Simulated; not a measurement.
Six-band Luttinger-Kohn model with strain, step by step. Values are carried at full precision from step to step, so a last printed digit may differ when a step is redone from the rounded ones.

Constants: hbar^2/2m0 = 3.80998211 eV angstrom^2.

Values chosen for the exercise (near those of GaP; shifted at random, so the results belong to these values and not to a real crystal):
- C11 = 140 GPa
- C12 = 62.1 GPa
- C44 = 70.2 GPa
- load = biaxial (001) (kind of stress)
- X = -2.47 GPa (stress)
- Dso = 0.08 eV (spin-orbit splitting)
- g1 = 4.05 (Luttinger gamma1)
- g2 = 0.49 (gamma2)
- g3 = 1.25 (gamma3)
- av = 1.7 eV (valence hydrostatic potential)
- b = -1.59 eV (tetragonal shear potential)
- d = -4.64 eV (trigonal shear potential)
- k = (0.042, 0.037, 0.056) 1/angstrom (wave vector)
- kmax = 0.08 1/angstrom (end of the path)

## Strain from a biaxial (001) stress

s11 = (C11 + C12)/((C11 - C12)(C11 + 2 C12)), s12 = -C12/((C11 - C12)(C11 + 2 C12)), s44 = 1/C44; exx = s11 sxx + s12 (syy + szz) and cyclic, exy = s44 sxy/2; tension is positive. A uniaxial stress X along the unit vector n is s_ij = X n_i n_j. Here sxx = syy = X, all else zero.

s11, s12, s44 (1/TPa): 9.8197  -3.0173  14.2450

strain tensor:
```
           x          y         z
x  -0.016802   0.000000  0.000000
y   0.000000  -0.016802  0.000000
z   0.000000   0.000000  0.014906
```

The volume changes by -1.870 %; there is no shear in the cubic axes, so d does not enter.

## The terms P, Q, R, S at one k

P = c g1 k^2 - av tr(e); Q = c g2 (kx^2 + ky^2 - 2 kz^2) - (b/2)(exx + eyy - 2 ezz); R = c sqrt3 [-g2 (kx^2 - ky^2) + 2i g3 kx ky] + (sqrt3/2) b (exx - eyy) - i d exy; S = 2 c sqrt3 g3 (kx - i ky) kz - d (exz - i eyz); c = hbar^2/2m0, e the strain tensor (not engineering shear).

Form the four terms.

Terms (eV):

| term | from k | from strain |
|---|---|---|
| P | 0.09673 | 0.03179 |
| Q | -0.00586 | -0.05041 |
| R | -0.00128+0.02564i | 0.00000 |
| S | 0.03880-0.03418i | 0.00000 |

## The Hamiltonian

Six-band Luttinger-Kohn model in the basis |3/2,3/2>, |3/2,1/2>, |3/2,-1/2>, |3/2,-3/2>, |1/2,1/2>, |1/2,-1/2>, electron energies, zero at the top of the unstrained valence band. H = -[rows: (P+Q, -S, R, 0, -S/r2, r2 R); (-S*, P-Q, 0, R, -r2 Q, r32 S); (R*, 0, P-Q, S, r32 S*, r2 Q); (0, R*, S*, P+Q, -r2 R*, -S*/r2); (-S*/r2, -r2 Q, r32 S, -r2 R, P+Dso, 0); (r2 R*, r32 S*, r2 Q, -S/r2, 0, P+Dso)], r2 = sqrt(2), r32 = sqrt(3/2). Levels are twofold.

Each term is the sum of its two parts.

H(k) (eV), lower triangle (Hermitian):
```
                 3/2,3/2          3/2,1/2         3/2,-1/2         3/2,-3/2  1/2,1/2  1/2,-1/2
3/2,3/2          -0.0722
3/2,1/2   0.0388+0.0342i          -0.1848
3/2,-1/2  0.0013+0.0256i                0          -0.1848
3/2,-3/2               0   0.0013+0.0256i  -0.0388-0.0342i          -0.0722
1/2,1/2   0.0274+0.0242i          -0.0796  -0.0475+0.0419i  -0.0018+0.0363i  -0.2085
1/2,-1/2  0.0018+0.0363i  -0.0475-0.0419i           0.0796   0.0274-0.0242i        0   -0.2085
```

## Levels and their make-up

Diagonalise H. The weights add +m and -m and are averaged over each pair; m is taken along z.

levels from the top, each twofold (eV): -0.0409  -0.1036  -0.3211

weights:
```
               top  second  third
|3/2,+-3/2>  0.784   0.134  0.082
|3/2,+-1/2>  0.148   0.436  0.416
|1/2,+-1/2>  0.067   0.431  0.502
```

The top pair is 78 % |3/2,+-3/2>, the second pair is 44 % |3/2,+-1/2> and the third pair is 50 % |1/2,+-1/2>.

## Band edges at k = 0
Diagonalise H at k = 0. The weights add +m and -m (m along z) and are averaged over each pair.

edges from the top (eV): 0.0186  -0.0242  -0.1698

weights at k = 0:
```
               top  second  third
|3/2,+-3/2>  1.000   0.000  0.000
|3/2,+-1/2>  0.000   0.602  0.398
|1/2,+-1/2>  0.000   0.398  0.602
```

The stress splits the top two pairs by 42.8 meV, 1.66 times kT at 300 K (25.85 meV); the third lies 188.4 meV below the top, against Dso = 80 meV without stress.

## The edges in closed form

With R = S = 0: P = -av tr(e), Q = -(b/2)(exx + eyy - 2 ezz), W = sqrt(Dso^2 + 2 Dso Q + 9 Q^2); E(HH) = -P - Q, E(LH) and E(SO) = -P + (Q - Dso +/- W)/2. Without the coupling to the split-off band E(LH) = -P + Q.

P = 0.03179 eV
Q = -0.05041 eV
W = 0.14563 eV

E(HH), E(LH), E(SO) (eV): 0.0186  -0.0242  -0.1698

E(LH) without the coupling = -0.0822 eV

The heavy-hole edge is on top. The coupling raises the light-hole edge by 58.0 meV; to lowest order it is 2 Q^2/Dso = 63.5 meV, with |Q|/Dso = 0.63.

## Polarisation of the edge transitions

In the basis X, Y, Z times spin, H(k = 0) has -Dso/3 + l exx + m (eyy + ezz) on the diagonal (cyclic) and n exy off it, l = av + 2 b, m = av - b, n = sqrt(3) d. Spin-orbit term (Dso/3) L.sigma on X, Y, Z with (L_k)_ij = -i epsilon_kij: <X+|H|Y+> = -i Dso/3, <X+|H|Z-> = Dso/3, <Y+|H|Z-> = -i Dso/3, <Z+|H|X-> = -Dso/3, <Z+|H|Y-> = i Dso/3, <X-|H|Y-> = i Dso/3, and their conjugates; + and - are the spin along z. The strength of a transition to an s-like conduction level for light polarised along the unit vector u is the weight of the orbital ux X + uy Y + uz Z in the valence state, summed over spin and averaged over the pair.

strain block of X, Y, Z (eV), lower triangle:
```
         X        Y         Z
X  0.01863
Y        0  0.01863
Z        0        0  -0.13262
```

Relative strengths:

| polarisation | top | second | third |
|---|---|---|---|
| [100] | 0.500 | 0.464 | 0.036 |
| [010] | 0.500 | 0.464 | 0.036 |
| [001] | 0.000 | 0.072 | 0.928 |
| [110] | 0.500 | 0.464 | 0.036 |
| [1-10] | 0.500 | 0.464 | 0.036 |
| [111] | 0.333 | 0.333 | 0.333 |

The top pair is strongest for light along [100], [010], [110] and [1-10] (0.500) and weakest along [001] (0.000); without strain every direction has 1/3 on average over the fourfold top. For each polarisation the three pairs add up to 1.

## Hole masses at the edges

Curvature at k = 0: m/m0 = -2 c h^2/(E(h u) + E(-h u) - 2 E(0)) with h = 0.0002 1/angstrom along the unit vector u.

Hole masses (m0):

| direction | top | second | third |
|---|---|---|---|
| [110] | 0.220 | 0.226 | 0.315 |
| [1-10] | 0.220 | 0.226 | 0.315 |
| [100] | 0.220 | 0.226 | 0.315 |
| [001] | 0.326 | 0.305 | 0.172 |

Of the directions listed, the top pair is lightest along [110], [1-10] and [100] (0.220) and heaviest along [001] (0.326). These masses hold only for hole energies well below the splitting of 43 meV.

## Bands along [100] and [001]

Six points from 0 to kmax in each direction.

Levels (eV):

| direction | \|k\| (1/angstrom) | top | second | third | top, no stress | second, no stress |
|---|---|---|---|---|---|---|
| [100] | 0.000 | 0.0186 | -0.0242 | -0.1698 | 0.0000 | 0.0000 |
| [100] | 0.016 | 0.0142 | -0.0285 | -0.1729 | -0.0030 | -0.0049 |
| [100] | 0.032 | 0.0016 | -0.0422 | -0.1822 | -0.0120 | -0.0192 |
| [100] | 0.048 | -0.0178 | -0.0664 | -0.1979 | -0.0269 | -0.0421 |
| [100] | 0.064 | -0.0425 | -0.1025 | -0.2200 | -0.0479 | -0.0719 |
| [100] | 0.080 | -0.0721 | -0.1504 | -0.2490 | -0.0749 | -0.1068 |
| [001] | 0.000 | 0.0186 | -0.0242 | -0.1698 | 0.0000 | 0.0000 |
| [001] | 0.016 | 0.0156 | -0.0274 | -0.1755 | -0.0030 | -0.0049 |
| [001] | 0.032 | 0.0067 | -0.0369 | -0.1925 | -0.0120 | -0.0192 |
| [001] | 0.048 | -0.0083 | -0.0527 | -0.2210 | -0.0269 | -0.0421 |
| [001] | 0.064 | -0.0293 | -0.0746 | -0.2610 | -0.0479 | -0.0719 |
| [001] | 0.080 | -0.0562 | -0.1026 | -0.3128 | -0.0749 | -0.1068 |

## Checks

- Levels against the same model in the basis X, Y, Z times spin: they agree to 1e-10 or better.
- Closed-form edges against the diagonalisation: they agree to 1e-10 or better.

A small program: `OMP_NUM_THREADS=1 python calculate.py 1051283 1051284 out.jsonl`; about 0.2 s, one thread, shared Intel(R) Xeon(R) Processor @ 2.30GHz.
